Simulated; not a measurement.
# Band-to-band tunnelling and avalanche in a reverse-biased abrupt junction, step by step

A worked calculation. Computed by a small Python program that keeps every step. Command: `OMP_NUM_THREADS=1 python calculate.py 3029729 3029730 out.jsonl zener walk`. One thread of a shared host (Intel(R) Xeon(R) Processor @ 2.30GHz), about 0.01 s of CPU time with the checks. Intermediate numbers are printed to about 6 digits and carried at full precision; extremes and crossings named in words are read from the listed rows.

Direct Kane tunnelling in the local field (for indirect gaps the mass is an effective fit) and one ionisation coefficient for both carriers. N is the doping of the light side, or N_A N_D/(N_A + N_D) for the symmetric junction; the built-in voltage is taken as E_g/e.

Inputs (values chosen for the exercise, modelled on GaAs):

| quantity | value | unit |
|---|---|---|
| band gap at 300 K, E_g | 1.43 | eV |
| gap narrowing with temperature, -dE_g/dT | 0.41 | meV/K |
| reduced tunnelling mass m_r | 0.055 | m_0 |
| permittivity eps | 12.9 | - |
| ionisation prefactor a | 2.9e+06 | 1/cm |
| ionisation field at 300 K, b | 1.94e+06 | V/cm |
| relative rise of b with temperature | 3.9 | 1e-4/K |
| effective doping N | 4.6e+17 | 1/cm^3 |
| reverse bias V_R | 3.9 | V |
| current density that defines tunnel breakdown, J_0 | 10 | A/cm^2 |
| temperature T | 300 | K |

Junction: one-sided.

Constants: eps_0 = 8.8541878128e-12 F/m; e = 1.602176634e-19 C; m_0 = 9.1093837015e-31 kg; hbar = 1.054571817e-34 J s.

## Junction at the given bias

E_g(T) = E_g - (T - 300 K)(-dE_g/dT); b(T) = b [1 + (rise)(T - 300 K)]; w = sqrt(2 eps eps_0 (V_R + E_g/e)/(e N)); F_m = 2 (V_R + E_g/e)/w; the field falls linearly from F_m to 0 across w.

E_g(T) = 1.43 eV

depletion width w = 128.533 nm

peak field F_m = 0.829361 MV/cm

shortest tunnelling distance E_g/(e F_m) = 17.2422 nm

## Kane coefficients and peak generation rate

Kane: G(F) = A F^2 exp(-B/F), A = e^2 sqrt(m_r)/(18 pi hbar^2 sqrt(E_g)), B = pi sqrt(m_r) E_g^(3/2)/(2 e hbar), SI units; J = e int G dx x V_R/(V_R + E_g/e), the last factor making J vanish at zero bias; int G dx = (w/F_m) int_0^F_m G dF by 64 Gauss-Legendre points.

A = 1.90875e+20 1/(cm s V^2)

B = 22.8207 MV/cm

B/F_m = 27.5160

G(F_m) = 1.47295e+20 1/(cm^3 s)

## Tunnel current and multiplication

Avalanche: I = (w/F_m) int_0^F_m a exp(-b/F) dF by 64 Gauss-Legendre points, M = 1/(1 - I), breakdown at I = 1.

tunnel current density = 7.06937e-06 A/cm^2

ionisation integral I = 0.904426

The estimate e G(F_m) w (F_m/B) V_R/(V_R + E_g/e), which keeps only the region near the peak, gives 8.07e-6 A/cm^2.

## Which breakdown comes first?

V_Z solves J = J_0 and V_A solves I = 1; the lower one is the breakdown voltage; temperature coefficients by a central difference of +/- 10 K.

tunnel breakdown V_Z = 14.8861 V

avalanche breakdown V_A = 4.17873 V

breakdown voltage = 4.17873 V

dV_Z/dT = -11.6364 mV/K

dV_A/dT = 3.66590 mV/K

Avalanche comes first, at 2.9 E_g/e. V_Z falls on heating because the gap shrinks, and V_A rises because carriers lose more energy to phonons. Caution: V_A is below about 5 E_g/e, where the local law understates it, since it ignores the distance a carrier needs to reach the ionisation energy.

## Against the doping

The formulas are those given above.

Breakdown:

| N (1/cm^3) | V_Z (V) | V_A (V) | F_m at breakdown (MV/cm) | first |
|---|---|---|---|---|
| 9.20e+15 | 5.57271e+02 | 59.3947 | 0.39622 | avalanche |
| 2.30e+16 | 2.41126e+02 | 31.1072 | 0.45820 | avalanche |
| 5.50e+16 | 1.08560e+02 | 17.0990 | 0.53470 | avalanche |
| 1.40e+17 | 4.58909e+01 | 9.1441 | 0.64445 | avalanche |
| 2.80e+17 | 2.39740e+01 | 5.7879 | 0.75299 | avalanche |
| 4.60e+17 | 1.48861e+01 | 4.1787 | 0.85077 | avalanche |
| 9.20e+17 | 7.41569e+00 | 2.6525 | 1.02650 | avalanche |
| 2.30e+18 | 2.59134e+00 | 1.4586 | 1.36524 | avalanche |
| 5.50e+18 | 6.04140e-01 | 0.8584 | 1.77163 | tunnelling |

The mechanism changes between 2.30e18 and 5.50e18 per cm^3. Across the table V_Z + E_g/e scales as N^-0.88 and V_A as N^-0.66: tunnelling needs a nearly fixed field, while avalanche in a thinner layer needs a higher one. Rows with V_Z below E_g/e understate it, since the local Kane formula overestimates the current there. Rows with V_A below about 5 E_g/e understate it, since the local law ignores the distance a carrier needs to reach the ionisation energy.

Checks made by the program: field integral against adaptive quadrature in x (relative difference 5e-10).
